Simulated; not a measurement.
# Silicon, its oxide and volatile SiO: active and passive oxidation, oxide removal in vacuum and hydrogen, step by step

A worked calculation. Computed by a small Python program that keeps every step. Command: `OMP_NUM_THREADS=1 python calculate.py 3013758 3013759 out.jsonl sioeq walk`. One thread of a shared host (Intel(R) Xeon(R) Processor @ 2.30GHz), about 0.01 s of CPU time with the checks. Intermediate numbers are printed to about 5 digits and carried at full precision; extremes and crossings named in words are read from the listed rows.

Ideal gases, pure solids, standard pressure 1e5 Pa; N_Si = 49.9 atoms/nm^3, N_ox = 22.1 SiO2/nm^3, masses SiO 44.085 u and O2 31.998 u.

Inputs (values chosen for the exercise, modelled on the Si-O-H system):

| quantity | value | unit |
|---|---|---|
| dH of Si + SiO2 -> 2 SiO(g) | 697.2 | kJ/mol |
| dS of Si + SiO2 -> 2 SiO(g) | 329 | J/(mol K) |
| temperature T | 1230 | K |
| total pressure p | 1 | Pa |
| oxidant fraction y | 930 | ppm |
| sticking coefficient s | 0.092 | - |
| oxide thickness d | 1.3 | nm |
| evaporation coefficient alpha of SiO | 0.012 | - |

Ambient: O2 at low pressure (molecular flow).

Constants: R = 8.314462618 J/(mol K); u = 1.6605390666e-27 kg; k_B = 1.380649e-23 J/K; e = 1.602176634e-19 C; N_A = 6.02214076e+23 1/mol.

## SiO pressure over Si and SiO2

At the Si/SiO2 contact p_eq(SiO) = 1e5 Pa x exp[-(dH - T dS)/(2 R T)]. Free evaporation: flux = alpha p_eq/sqrt(2 pi M k_B T); two SiO remove one SiO2, so the oxide thins at flux/(2 N_ox).

p_eq(SiO) = 0.061469 Pa

evaporation flux = 8.3461 1/(nm^2 s)

thinning rate = 0.18883 nm/s

time to remove the oxide in vacuum = 6.8846 s

p_eq rises a decade for each 83 K. Caution: real oxides go by voids that nucleate and spread, which takes longer than uniform thinning.

## Active or passive

At the Si/SiO2 contact p_eq(SiO) = 1e5 Pa x exp[-(dH - T dS)/(2 R T)]. Molecular flow: each O2 that sticks makes two SiO. The surface stays bare (active) while 2 s p_ox/sqrt(M_O2) < alpha p_eq/sqrt(M_SiO), so p_c = alpha p_eq sqrt(M_O2/M_SiO)/(2 s). Etch rate when active = 2 s x flux of O2/N_Si. p_ox = y p.

oxidant pressure p_ox = 9.30e-04 Pa

critical pressure p_c = 0.0034154 Pa

p_ox/p_c = 0.27230

etch rate at min(p_ox, p_c) = 2.7326 nm/min

temperature above which the surface stays bare = 1184.8 K

Active: the surface is free of oxide and is etched in step with the oxidant pressure.

## Removing the oxide in this ambient

The net loss of SiO is the evaporation flux alpha p_eq/sqrt(2 pi M k_B T) times (1 - p_ox/p_c); time = 2 N_ox d/flux; none if the net flux is not positive (shown as 0).

net flux of SiO = 6.0735 1/(nm^2 s)

bake time = 9.4608 s

The bake takes 1.4 times as long as in vacuum.

## The boundary against temperature

The formulas are those given above.

Boundary:

| T (K) | p_eq(SiO) (Pa) | p_c (Pa) | largest etch rate, at p_ox = p_c (nm/min) | state at p_ox |
|---|---|---|---|---|
| 973 | 7.5599e-06 | 4.2004e-07 | 1.3877e-03 | passive |
| 1048 | 1.6511e-04 | 9.1739e-06 | 2.9203e-02 | passive |
| 1123 | 2.3886e-03 | 1.3272e-04 | 4.0812e-01 | passive |
| 1198 | 2.4730e-02 | 1.3741e-03 | 4.0910e+00 | active |
| 1273 | 1.9440e-01 | 1.0802e-02 | 3.1198e+01 | active |
| 1348 | 1.2149e+00 | 6.7502e-02 | 1.8946e+02 | active |
| 1423 | 6.2586e+00 | 3.4774e-01 | 9.4996e+02 | active |
| 1498 | 2.7361e+01 | 1.5202e+00 | 4.0477e+03 | active |

From 973 to 1498 K the tolerated oxidant rises by 6.6 decades, with the slope dH/2 = 3.61 eV. The given ambient is active in 5 of the eight rows. At 973 K a bare surface needs under 4.2e-7 Pa of oxidant, which is why cool epitaxy needs ultraclean gas, low pressure or high vacuum. Caution: above about 1 Pa the flow is no longer molecular, so the hottest rows are out of range.

Checks made by the program: van 't Hoff slope (relative difference below 1e-10).
